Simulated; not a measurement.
Ellingham lines: oxide stability, oxygen pressures, gas ratios and reactions at interfaces. Changing the gas ratio supplied, reducing over oxidising. Computed by a small Python program. Command: `OMP_NUM_THREADS=1 python calculate.py 3022619 3022620 out.jsonl elling sweep`. One thread of a shared host (Intel(R) Xeon(R) Processor @ 2.30GHz), about 0.01 s of CPU time with the checks.

dG = dH - T dS with constant dH and dS, pure solids at unit activity unless said otherwise, pressures in bar. The gas reaction is 2 H2 + O2 -> 2 H2O. Melting, changes of phase, lower oxides and carbides, which would bend or add lines, are left out.

Inputs (values chosen for the exercise, modelled on CoO (oxide 1) and SiO2 (oxide 2)):
```
quantity                 value       unit
dH of oxide 1           -470.9  kJ/mol O2
dS of oxide 1             -143  J/(mol K)
dH of oxide 2           -899.7  kJ/mol O2
dS of oxide 2             -172  J/(mol K)
dH of the gas reaction    -492  kJ/mol O2
dS of the gas reaction    -110  J/(mol K)
temperature T             1075          K
```

Reactions per mole of O2: 2 Co + O2 -> oxide 1; Si + O2 -> oxide 2. Gas buffer: H2/H2O.

Constants: R = 8.314462618 J/(mol K).

Method. dG = dH - T dS; metal and oxide coexist at log10 p(O2) = dG/(R T ln 10). log10 p(O2) of the gas = dG_gas/(R T ln 10) - 2 log10(ratio); an oxide is in equilibrium with the ratio log10 r* = (dG_gas - dG_oxide)/(2 R T ln 10).

One run for each value:
```
gas ratio supplied, reducing over oxidising  log10 p(O2) of the gas  log10 p(O2) of oxide 1  log10 p(O2) of oxide 2
1.00e-03                                                    -12.160                 -15.411                 -34.732
3.00e-02                                                    -15.115                 -15.411                 -34.732
1.00e+00                                                    -18.160                 -15.411                 -34.732
3.00e+01                                                    -21.115                 -15.411                 -34.732
1.00e+03                                                    -24.160                 -15.411                 -34.732
3.00e+04                                                    -27.115                 -15.411                 -34.732
1.00e+06                                                    -30.160                 -15.411                 -34.732
3.00e+07                                                    -33.115                 -15.411                 -34.732
1.00e+09                                                    -36.160                 -15.411                 -34.732
```

Describe and explain the trends.

Over the rows, log10 p(O2) of the gas falls from -12.2 to -36.2; log10 p(O2) of oxide 1 does not change; log10 p(O2) of oxide 2 does not change. Each decade of the ratio moves p(O2) of the gas by two decades; the gas reduces an oxide once its p(O2) lies below that of the oxide.
